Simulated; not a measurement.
Worked calculation: eight-band Kane k.p model with strain. Values are carried at full precision from step to step, so a last printed digit may differ when a step is redone from the rounded ones.

Constants: hbar^2/2m0 = 3.80998211 eV angstrom^2.

Values chosen for the exercise (near those of GaAs; not measured data): Eg = 1.579 eV (gap at Gamma to the s-like level); Dso = 0.359 eV (spin-orbit splitting); Ep = 26.2 eV (Kane energy); me = 0.069 m0 (electron mass at Gamma); g1 = 7.08 (Luttinger gamma1); g2 = 2.04 (gamma2); g3 = 2.97 (gamma3); a = 5.622 angstrom (lattice constant); a_sub = 5.488 angstrom (lattice constant of the substrate); C11 = 118 GPa; C12 = 59.4 GPa; C44 = 58 GPa; face = 001 (growth face); ac = -7.22 eV (conduction deformation potential); av = 1.19 eV (valence hydrostatic potential); b = -2.04 eV (tetragonal shear potential); d = -4.59 eV (trigonal shear potential); k = (-0.043, 0.044, 0.026) 1/angstrom (wave vector); kmax = 0.06 1/angstrom (end of the path).

## Derived values

P = sqrt(Ep c); A = 1/me - Ep (Eg + 2 Dso/3)/(Eg (Eg + Dso)) keeps the electron mass; g1' = g1 - Ep/(3 Eg), g2' = g2 - Ep/(6 Eg), g3' = g3 - Ep/(6 Eg) remove the coupling to S that the Luttinger values already hold; L = -c (g1' + 4 g2'), M = -c (g1' - 2 g2'), N = -6 c g3'. c = hbar^2/2m0.

P = 9.9911 eV angstrom
A = -1.0755

g1', g2', g3': 1.5491  -0.7255  0.2045

L, M, N (eV angstrom^2): 5.1541  -11.4299  -4.6757

The coupling to the valence bands supplies 15.57, against 1/me = 14.49; A makes up the difference. The diagonal terms in A and L bend towards the gap, so the set should be tested for spurious states at large k.

## Strain of a layer grown coherently on a (001) face

e_par = (a_sub - a)/a in the plane; no stress along the normal: e_perp = -2 (C12/C11) e_par; exx = eyy = e_par, ezz = e_perp, no shear.

e_par = -0.023835
e_perp = 0.023997

strain tensor in the cubic axes:
```
           x          y         z
x  -0.023835   0.000000  0.000000
y   0.000000  -0.023835  0.000000
z   0.000000   0.000000  0.023997
```

The layer is under compression in the plane; its volume changes by -2.367 %.

## Strain terms

Strain (Bir-Pikus): H_SS gains ac tr(e); H_XX gains l exx + m (eyy + ezz) and H_XY gains n exy, with l = av + 2 b, m = av - b, n = sqrt(3) d. The sign of av is such that the gap moves by (ac - av) tr(e); the change of P with strain is neglected.

Form the strain terms of the Hamiltonian.

ac tr(e) = 0.17092 eV

strain block of X, Y, Z (the same for both spins) (eV):
```
         X        Y         Z
X  0.06940        0         0
Y        0  0.06940         0
Z        0        0  -0.22332
```

## The Hamiltonian at one k

Eight-band Kane model, basis S, X, Y, Z times spin, zero of energy at the top of the unstrained valence band, c = hbar^2/2m0. Within each spin: H_SS = Eg + A c k^2, H_SX = i P kx (likewise Y, Z), H_XX = -Dso/3 + L kx^2 + M (ky^2 + kz^2), H_XY = N kx ky, and cyclic. Spin-orbit term (Dso/3) L.sigma on X, Y, Z with (L_k)_ij = -i epsilon_kij: <X+|H|Y+> = -i Dso/3, <X+|H|Z-> = Dso/3, <Y+|H|Z-> = -i Dso/3, <Z+|H|X-> = -Dso/3, <Z+|H|Y-> = i Dso/3, <X-|H|Y-> = i Dso/3, and their conjugates; + and - are the spin along z. Terms from inversion asymmetry are left out, so every level is twofold.

Fill in the matrix, adding ac tr(e) to H_SS and the strain block to X, Y, Z of each spin.

H(k) (eV):
```
          S+              X+              Y+        Z+        S-              X-
S+    1.7316        -0.4296i         0.4396i   0.2598i         0               0
X+   0.4296i         -0.0706  0.0088-0.1197i    0.0052         0               0
Y+  -0.4396i  0.0088+0.1197i         -0.0691   -0.0053         0               0
Z+  -0.2598i          0.0052         -0.0053   -0.3828         0         -0.1197
S-         0               0               0         0    1.7316        -0.4296i
X-         0               0               0   -0.1197   0.4296i         -0.0706
Y-         0               0               0  -0.1197i  -0.4396i  0.0088-0.1197i
Z-         0          0.1197         0.1197i         0  -0.2598i          0.0052

                Y-        Z-
S+               0         0
X+               0    0.1197
Y+               0  -0.1197i
Z+         0.1197i         0
S-         0.4396i   0.2598i
X-  0.0088+0.1197i    0.0052
Y-         -0.0691   -0.0053
Z-         -0.0053   -0.3828
```

## Levels and orbital character

Diagonalise H; the levels come in pairs. The weights are summed over spin and averaged over each pair.

levels, each twofold (eV): -0.5460  -0.1985  0.0058  1.9479

weights:
```
   pair 1  pair 2  pair 3  pair 4
S   0.037   0.049   0.010   0.904
X   0.167   0.315   0.477   0.041
Y   0.169   0.322   0.467   0.043
Z   0.628   0.314   0.047   0.011
```

The conduction pair has 9.6 % valence character at this k; the valence pair with most S character is pair 2 (4.9 %).

## Bands along [001] and [110]

The same diagonalisation at six points |k| = 0, kmax/5, ..., kmax along each direction.

Levels (eV):

| direction | \|k\| (1/angstrom) | pair 1 | pair 2 | pair 3 | pair 4 |
|---|---|---|---|---|---|
| [001] | 0.000 | -0.4465 | -0.0664 | 0.0694 | 1.7499 |
| [001] | 0.012 | -0.4512 | -0.0695 | 0.0678 | 1.7562 |
| [001] | 0.024 | -0.4652 | -0.0787 | 0.0628 | 1.7749 |
| [001] | 0.036 | -0.4885 | -0.0933 | 0.0546 | 1.8054 |
| [001] | 0.048 | -0.5210 | -0.1127 | 0.0431 | 1.8468 |
| [001] | 0.060 | -0.5624 | -0.1358 | 0.0283 | 1.8979 |
| [110] | 0.000 | -0.4465 | -0.0664 | 0.0694 | 1.7499 |
| [110] | 0.012 | -0.4488 | -0.0701 | 0.0648 | 1.7573 |
| [110] | 0.024 | -0.4555 | -0.0824 | 0.0526 | 1.7792 |
| [110] | 0.036 | -0.4672 | -0.1059 | 0.0370 | 1.8142 |
| [110] | 0.048 | -0.4844 | -0.1426 | 0.0223 | 1.8609 |
| [110] | 0.060 | -0.5082 | -0.1917 | 0.0106 | 1.9172 |

At kmax the conduction band lies 19.3 meV and the top valence band 17.6 meV apart between the two directions. k.p holds near Gamma; the zone edge lies near 1 1/angstrom.

## Masses at Gamma

m*/m0 = c h^2/(E(h) - E(0)) with |k| = h = 0.0001 1/angstrom; negative values are hole-like.

Masses (m0):

| direction | pair 1 | pair 2 | pair 3 | pair 4 |
|---|---|---|---|---|
| [001] | -0.117 | -0.174 | -0.333 | 0.087 |
| [110] | -0.248 | -0.150 | -0.116 | 0.074 |

Strain has split the top two pairs at Gamma, so each has its own mass tensor; the top pair has -0.333 along [001] and -0.116 along [110].

## Checks

- Electron mass of the unstrained model by finite differences against the input me: both 0.06900.
- Heavy-hole mass along [100] against 1/(g1 - 2 g2): both 0.3333.
- Light-hole mass along [100] against 1/(g1 + 2 g2): both 0.08961.

A small program; command `OMP_NUM_THREADS=1 python calculate.py 1081224 1081225 out.jsonl`; about 0.05 s on one thread of a shared Intel(R) Xeon(R) Processor @ 2.30GHz.
